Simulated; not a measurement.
# Worked calculation: resonant-tunnelling diode, transfer matrices and Tsu-Esaki current

A small program, `OMP_NUM_THREADS=1 python calculate.py 2600152 2600153 out.jsonl`; Intel Xeon 2.30GHz, shared host, one thread, about 0.2 s. Printed values are rounded.

Emitter (band edge 0), barrier d1, well Lw, barrier d2, collector (edge -V). The bias drops linearly over these layers and none in the contacts; each layer is cut into ns equal slices, flat at the value of their centres. E is the energy of motion across the layers, C = hbar^2/(2 m0), psi and psi'/m are continuous. Transport is coherent, T(E) is taken as independent of the transverse momentum, and charge in the well is ignored.

Parameters, values chosen for the exercise; masses and offsets close to those of GaAs wells and AlGaAs barriers:
- T = 300 K (temperature)
- mw = 0.066 m0 (mass in the well, spacer and contacts)
- U1 = 0.25 eV (barrier height)
- m1 = 0.092 m0 (barrier mass)
- d1 = 3.7 nm (emitter barrier)
- Lw = 4.5 nm (well width)
- d2 = 3.7 nm (collector barrier)
- ns = 2 (slices in each layer)
- Ef = 0.046 eV (Fermi energy of both contacts above their band edges)
- V = 0.055 V (bias of the collector)
- E = 0.06153 eV (trial energy)

Constants: q = 1.602176634e-19 C, kB = 1.380649e-23 J/K, hbar = 1.054571817e-34 J s, m0 = 9.1093837015e-31 kg, Vt = kB T/q, hbar^2/(2 m0) = 0.0380998212 eV nm^2. Results are converted to the units shown.

## Slices under bias

U = edge of the layer - V x/Lt at the centre x of each slice, Lt the summed thickness.

| slice | U (eV) | m (m0) | width (nm) |
|---|---|---|---|
| 0 | 0.245725 | 0.092 | 1.85 |
| 1 | 0.237174 | 0.092 | 1.85 |
| 2 | -0.022300 | 0.066 | 2.25 |
| 3 | -0.032700 | 0.066 | 2.25 |
| 4 | 0.207826 | 0.092 | 1.85 |
| 5 | 0.199275 | 0.092 | 1.85 |

## Running product of the slice matrices at the trial energy

For the pair (psi, psi'/m) a flat layer has M = [[cos kd, (m/k) sin kd], [-(k/m) sin kd, cos kd]] with k = sqrt(m (E - U)/C) above its edge U, and M = [[cosh Kd, (m/K) sinh Kd], [(K/m) sinh Kd, cosh Kd]] with K = sqrt(m (U - E)/C) below it. Later slices stand to the left. With M acting on (psi, psi'/m) and v = k/m in each lead, T(E) = 4 vL vR/[(vL vR M12 - M21)^2 + (vR M11 + vL M22)^2]. vL = sqrt(mw E/C)/mw, vR = sqrt(mw (E + V)/C)/mw.

Product after each layer:

|  | M11 | M12 (nm) | M21 (1/nm) | M22 |
|---|---|---|---|---|
| barrier d1 | 5.82959 | 0.793609 | 40.7290 | 5.71617 |
| well | 5.77667 | 0.814676 | -43.4450 | -5.95389 |
| barrier d2 | -3.55865 | -0.384724 | -31.5188 | -3.68848 |

T(E) = 0.0626964

## Transmission at three energies near the peak

three energies (eV): [0.056935, 0.057795, 0.058655]

The same product at each energy.

T(E) at these energies: [0.620066, 0.847332, 0.424136]

## Breit-Wigner parameters from a parabola through 1/T(E)

Near a resonance 1/T(E) = (1/Tp) [1 + (2 (E - Er)/G)^2]. With y = 1/T(E) at E0 - h, E0, E0 + h: a = (y1 + y3 - 2 y2)/(2 h^2), b = (y3 - y1)/(2 h), Er = E0 - b/(2 a), 1/Tp = y2 - b^2/(4 a), G = 2 sqrt(1/(Tp a)), tau = hbar/G.

Er = 0.0575960 eV
Tp = 0.879441
G = 2.04414 meV
tau = 321.999 fs

The true maximum of T(E) lies at 0.057584 eV with height 0.8844 and full width 2.014 meV; the fitted G is 1.5 % above that width.

## Current from the resonance alone

J = J0 times the integral over E > 0 of T(E) N(E), N = ln[(1 + exp((Ef - E)/Vt))/(1 + exp((Ef - V - E)/Vt))], J0 = q^2 mw m0 kB T/(2 pi^2 hbar^3) (times 1e-4 for A/cm^2 per eV). For a sharp resonance J = J0 (pi G/2) Tp N(Er), with Er the peak energy, Tp the peak transmission and G the full width at half maximum (in eV). The three values given are estimates from a parabola through three points of 1/T(E).

J0 = 2.76121e7 A/(cm^2 eV)
N(Er) = 0.420493
J = 32.7866 kA/cm^2

The full integral over T(E) gives 32.36 kA/cm^2; the value above is 1.3 % above it. With the exact position, height and width of the peak (Er = 0.057584 eV, Tp = 0.8844, G = 2.014 meV) the formula is 0.44 % above it.
